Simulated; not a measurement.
# Charge stability of a double quantum dot, constant-interaction model with a charge sensor: effects of single changes

Capacitance matrix C = [[C1, -Cm], [-Cm, C2]], C1 = G1 + X1 + Cm + L1, C2 = G2 + X2 + Cm + L2. Gate charges n1 = (G1 V1 + X1 V2)/q, n2 = (X2 V1 + G2 V2)/q. The state (N1, N2) has U = (1/2) d^T E d with d = (N1 - n1, N2 - n2) and E = q^2 C^(-1). Leads at 0 V; no tunnel coupling, spin or level spacing. The sensor reads s1 <N1> + s2 <N2>.

Values chosen for this exercise:

| symbol | value | unit | meaning |
|---|---|---|---|
| G1 | 4.2 | aF | gate 1 to dot 1 |
| G2 | 3.9 | aF | gate 2 to dot 2 |
| X1 | 0.62 | aF | gate 2 to dot 1 |
| X2 | 1.1 | aF | gate 1 to dot 2 |
| Cm | 1.4 | aF | between the dots |
| L1 | 22 | aF | dot 1 to leads and ground |
| L2 | 10 | aF | dot 2 to leads and ground |
| s1 | 0.72 |  | sensor weight of dot 1 |
| s2 | 0.3 |  | sensor weight of dot 2 |
| T | 3.4 | K | temperature |

Constants: q = 1.602176634e-19 C, kB = 1.380649e-23 J/K, Vt = kB T/q. Results are converted to the units shown.

Each table varies one quantity; the others keep the values above.

## Across the interdot transition

The gate charges are n1 = 0.5000 + x, n2 = 0.5000 - x, a line through the middle of the (1,0)-(0,1) boundary. The detuning is U(0,1) - U(1,0); thermal means over all states within two electrons.

Across the interdot transition:
```
x       detuning (meV)      <N1>      <N2>   sensor
-0.12          -1.7447  0.050842   0.98857  0.33318
-0.091         -1.3231  0.086689   0.96878  0.35305
-0.06          -0.8723   0.15863   0.90872  0.38683
-0.03          -0.4362   0.29180   0.76141  0.43852
0               0.0000   0.50000   0.50000  0.51000
0.03            0.4362   0.70820   0.23859  0.58148
0.06            0.8723   0.84137  0.091277  0.63317
0.091           1.3231   0.91331  0.031223  0.66695
0.12            1.7447   0.94916  0.011432  0.68682
```

What does the table show?

<N1> rises from 0.0508 to 0.949 while <N2> falls from 0.989 to 0.0114; their sum stays within 0.067 of 1. The detuning moves by EC1 + EC2 - 2 ECm = 14.5 meV for each unit of x. The step is broader than a Fermi function of width kB T = 0.293 meV, since (0,0) and (1,1) lie only ECm/2 = 0.83 kB T above the two states at x = 0 and are populated too.

## From two dots to one

The states (0,0), (1,0), (0,1) meet where E n = (EC1/2, EC2/2), and (1,1), (1,0), (0,1) where E n = (EC1/2 + ECm, EC2/2 + ECm); the gate voltages follow from n.

Result of one run:
```
Cm (aF)  EC1 (meV)  ECm (meV)  ECm/EC1  separation of the triple points in n1 + n2
35          4.2931     3.0052  0.70000                                     0.78441
```

What becomes of these results when the between the dots Cm is changed from 35 to 0.22 aF, all else the same?

Result of the changed run:
```
Cm (aF)  EC1 (meV)  ECm (meV)   ECm/EC1  separation of the triple points in n1 + n2
0.22        5.9259   0.085657  0.014455                                    0.022358
```

The whole series:
```
Cm (aF)  EC1 (meV)  ECm (meV)   ECm/EC1  separation of the triple points in n1 + n2
0.22        5.9259   0.085657  0.014455                                    0.022358
0.51        5.8659    0.19288  0.032882                                    0.050347
1.2         5.7362    0.42490  0.074074                                     0.11091
2.8         5.4908    0.86371   0.15730                                     0.22545
6.5         5.1098     1.5448   0.30233                                     0.40323
15          4.6683     2.3342   0.50000                                     0.60927
35          4.2931     3.0052   0.70000                                     0.78441
83          4.0537     3.4332   0.84694                                     0.89614
190         3.9344     3.6465   0.92683                                     0.95181
```

ECm/EC1 rises from 0.0145 to 0.927 (it equals Cm/C2), and the separation rises from 0.0224 to 0.952. Zero means a square lattice of independent dots; 1 means parallel lines one electron apart, as for a single large dot. EC1 falls from 5.93 to 3.93 meV.

A small program, about 0.01 s, one thread, Intel Xeon 2.30GHz (shared host): `OMP_NUM_THREADS=1 python calculate.py 2470045 2470046 out.jsonl`
